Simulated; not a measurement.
# Gas equilibrium in the Si-H-Cl system over solid silicon: deposition, etching and selectivity, step by step

A worked calculation. Computed by a small Python program that keeps every step. Command: `OMP_NUM_THREADS=1 python calculate.py 3029452 3029453 out.jsonl sicl walk`. One thread of a shared host (Intel(R) Xeon(R) Processor @ 2.30GHz), about 0.3 s of CPU time with the checks. Intermediate numbers are printed to about 6 digits and carried at full precision; extremes and crossings named in words are read from the listed rows.

Ideal gas over pure silicon; species H2, HCl, SiCl4, SiHCl3, SiH2Cl2, SiCl2; Cl2 and SiH4 are negligible. Pressures in bar.

Inputs (values chosen for the exercise, modelled on the Si-H-Cl system):

| quantity | value | unit |
|---|---|---|
| temperature T | 1170 | K |
| pressure p | 0.03 | bar |
| source per H2 in the feed y_s | 0.015 | - |
| HCl per H2 in the feed y_h | 0.019 | - |
| start: log10 p(HCl)/bar | -2 | - |
| largest number of steps | 60 | - |

Silicon source: SiCl4.

dH of formation from Si, H2, Cl2 (kJ/mol): HCl -94.34, SiCl4 -657.2, SiHCl3 -499.9, SiH2Cl2 -326.3, SiCl2 -170.1

dS of formation (J/(mol K)): HCl 5.99, SiCl4 -124, SiHCl3 -104, SiH2Cl2 -91.6, SiCl2 36.6

Constants: R = 8.314462618 J/(mol K).

## Equilibrium constants

K_i = exp[-(dH_i - T dS_i)/(R T)]. Eliminating Cl2 with HCl, a species SiH_a Cl_c has p = K_i K_HCl^(-c) p(HCl)^c p(H2)^((a - c)/2) =: Q_i p(HCl)^c p(H2)^((a - c)/2).

log10 K_i: HCl 4.5246, SiCl4 22.8631, SiHCl3 16.8853, SiH2Cl2 9.7828, SiCl2 9.5057

log10 Q_i: SiCl4 4.76472, SiHCl3 3.31148, SiH2Cl2 0.73357, SiCl2 0.45650

## Ratios in the feed

Per H2: Cl = 4 y_s + y_h, H = 2 + y_h, Si = y_s. Cl/H is conserved; Si/Cl is not.

Cl/H = 0.0391283

Si/Cl in the feed = 0.189873

## Solving for the gas

Two unknowns: for a trial p(HCl), p(H2) follows from the sum of pressures = p; the residual is r = log10[(sum c p)/(2 p(H2) + sum a p)] - log10(Cl/H), the sums running over all species with c chlorine and a hydrogen atoms, HCl included. Newton steps in log10 p(HCl) with a backward difference of 1e-6; where no p(H2) fits (a dash) the trial is lowered by 0.5 and later steps stay below it, by halving; the larger root for p(H2) is taken; stop at |r| < 1e-10.

Iteration:

| step | log10 p(HCl) | p(H2) (bar) | residual r |
|---|---|---|---|
| 1 | -2.00000 | - | - |
| 2 | -2.50000 | - | - |
| 3 | -3.00000 | 0.0287535 | -1.28575e-01 |
| 4 | -2.93376 | 0.0284453 | 8.78396e-03 |
| 5 | -2.93772 | 0.0284667 | 3.60240e-05 |
| 6 | -2.93774 | 0.0284667 | 5.73697e-10 |
| 7 | -2.93774 | 0.0284667 | 0 |

partial pressures (bar): H2 0.0284667, HCl 0.00115415, SiCl4 1.27378e-04, SiHCl3 1.10644e-04, SiH2Cl2 7.21255e-06, SiCl2 1.33872e-04

converged (1 yes, 0 no) = 1

The main silicon carrier is SiCl2, with 35 % of the gaseous silicon.

## Deposition or etching

(Si/Cl) in equilibrium = sum of silicon species/(sum c p). Yield = 1 - (Si/Cl)eq/(Si/Cl)feed: positive for deposition, negative for etching. The feed is at the boundary when y_s/(Cl per H2) equals the equilibrium ratio.

Si/Cl in equilibrium = 0.166438

equilibrium yield = 0.123425

share of chlorine as HCl = 0.506703

Up to 12 % of the silicon fed can deposit. A small yield means low supersaturation, which suppresses nucleation on oxide masks and favours selective growth.

## Temperature

The formulas are those given above.

Shares of the gaseous silicon, Si/Cl and yield (1 - (Si/Cl)eq/(Si/Cl)feed):

| T (K) | SiCl4 | SiHCl3 | SiH2Cl2 | SiCl2 | Si/Cl | yield |
|---|---|---|---|---|---|---|
| 900 | 0.524392 | 0.455059 | 0.0179265 | 0.002623 | 0.264336 | -0.392168 |
| 1000 | 0.528578 | 0.428535 | 0.0196101 | 0.023277 | 0.234498 | -0.235024 |
| 1100 | 0.465518 | 0.377306 | 0.0206285 | 0.136548 | 0.193017 | -0.016554 |
| 1200 | 0.261710 | 0.240331 | 0.0172710 | 0.480688 | 0.158312 | 0.166225 |
| 1300 | 0.065457 | 0.081591 | 0.0090245 | 0.843927 | 0.148634 | 0.217194 |
| 1400 | 0.010883 | 0.020107 | 0.0036715 | 0.965339 | 0.153644 | 0.190810 |
| 1500 | 0.001960 | 0.005277 | 0.0015414 | 0.991221 | 0.161330 | 0.150331 |
| 1600 | 0.000424 | 0.001598 | 0.0007093 | 0.997269 | 0.168775 | 0.111117 |

Si/Cl in equilibrium is least among these rows at 1300 K (0.1486), where the yield peaks at 0.217. On the cool side the chlorosilanes are stable and hold silicon; on the hot side SiCl2, favoured by entropy, takes it back (0.3 % of the gaseous silicon at 900 K, 99.7 % at 1600 K).

## Source concentration

No added HCl in this table; deposit per H2 = y_s x yield.

At T and p:

| y_s | Cl/H | Si/Cl | yield | deposit per H2 |
|---|---|---|---|---|
| 0.001 | 0.002 | 0.012499 | 0.950003 | 0.0009500 |
| 0.003 | 0.006 | 0.039041 | 0.843837 | 0.0025315 |
| 0.01 | 0.02 | 0.115037 | 0.539852 | 0.0053985 |
| 0.03 | 0.06 | 0.193699 | 0.225204 | 0.0067561 |
| 0.06 | 0.12 | 0.225570 | 0.097718 | 0.0058631 |
| 0.1 | 0.2 | 0.240479 | 0.038085 | 0.0038085 |
| 0.2 | 0.4 | 0.252362 | -0.009447 | -0.0018894 |
| 0.35 | 0.7 | 0.257282 | -0.029128 | -0.0101947 |

The yield falls from 0.950 to -0.029 as the chlorine content rises, because the chlorides go as higher powers of p(HCl). The deposit per H2 peaks at y_s = 0.03 and turns to etching in the last rows.

Checks made by the program: sum of pressures and Cl/H (relative difference below 1e-10).
